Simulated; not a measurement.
# Interface traps by the conductance method, one level, step by step

Numbers from a small program (`OMP_NUM_THREADS=1 python calculate.py 2030158 2030159 out.jsonl`; about 0.01 s on one thread of a shared Intel Xeon 2.30GHz). Printed values are rounded.

MOS capacitor on an n-type substrate; psi is the band bending, negative in depletion; only majority carriers are counted. The traps exchange electrons with the conduction band; their admittance lies in parallel with Cd, and that pair in series with Cox and Rs. w = 2 pi f.

Parameters, values chosen for the exercise; band and dielectric values close to those of silicon: temperature T = 300 K; relative permittivity eps_r = 11.5; donor density Nd = 1.2e17 cm^-3; equivalent oxide thickness EOT = 2.6 nm; band bending psi ps = -0.265 V; capture cross-section for electrons sn = 8.8e-15 cm^2; thermal velocity vth = 2.2e7 cm/s; density of the level Nt = 2.4e10 cm^-2; series resistance times area Rs = 0 ohm cm^2; occupation of the level at this bias ft = 0.48; signal frequency f = 63000 Hz.

Constants: q = 1.602176634e-19 C, kB = 1.380649e-23 J/K, Vt = kB T/q, eps0 = 8.8541878128e-14 F/cm where lengths are in cm. Results are converted to the units shown.

## Capacitances and time constant

Cox = 3.9 eps0/EOT, LD = sqrt(eps0 eps_r Vt/(q Nd)), u = psi/Vt, Cd = (eps0 eps_r/(sqrt(2) LD)) |exp(u) - 1|/sqrt(exp(u) - u - 1); ns = Nd exp(u); tau = ft/(sn vth ns), Cit = q Nt ft (1 - ft)/Vt.

Cox = 1328.13 nF/cm^2
Cd = 202.304 nF/cm^2
ns = 4.24011e12 cm^-3
tau = 5.84734e-7 s
Cit = 37.1255 nF/cm^2

## Parallel conductance and capacitance

With x = w tau: Gp/w = Cit x/(1 + x^2), Cp = Cd + Cit/(1 + x^2).

x = 0.231462
Gp/w = 8.15616 nF/cm^2
Cp = 237.542 nF/cm^2

The peak of Gp/w lies at x = 1 with the height 0.5 Cit; this frequency gives 0.220 Cit.

## What the bridge reads

Z = Rs + 1/(i w Cox) + 1/(Gp + i w Cp); the bridge reads 1/Z = Gm + i w Cm.

Cm = 201.533 nF/cm^2
Gm/w = 5.86886 nF/cm^2

## Extraction from the readings

Ignoring Rs: Gp/w = w Cox^2 Gm/[Gm^2 + w^2 (Cox - Cm)^2].

extracted Gp/w = 8.15616 nF/cm^2

With Rs = 0 this returns Gp/w exactly.
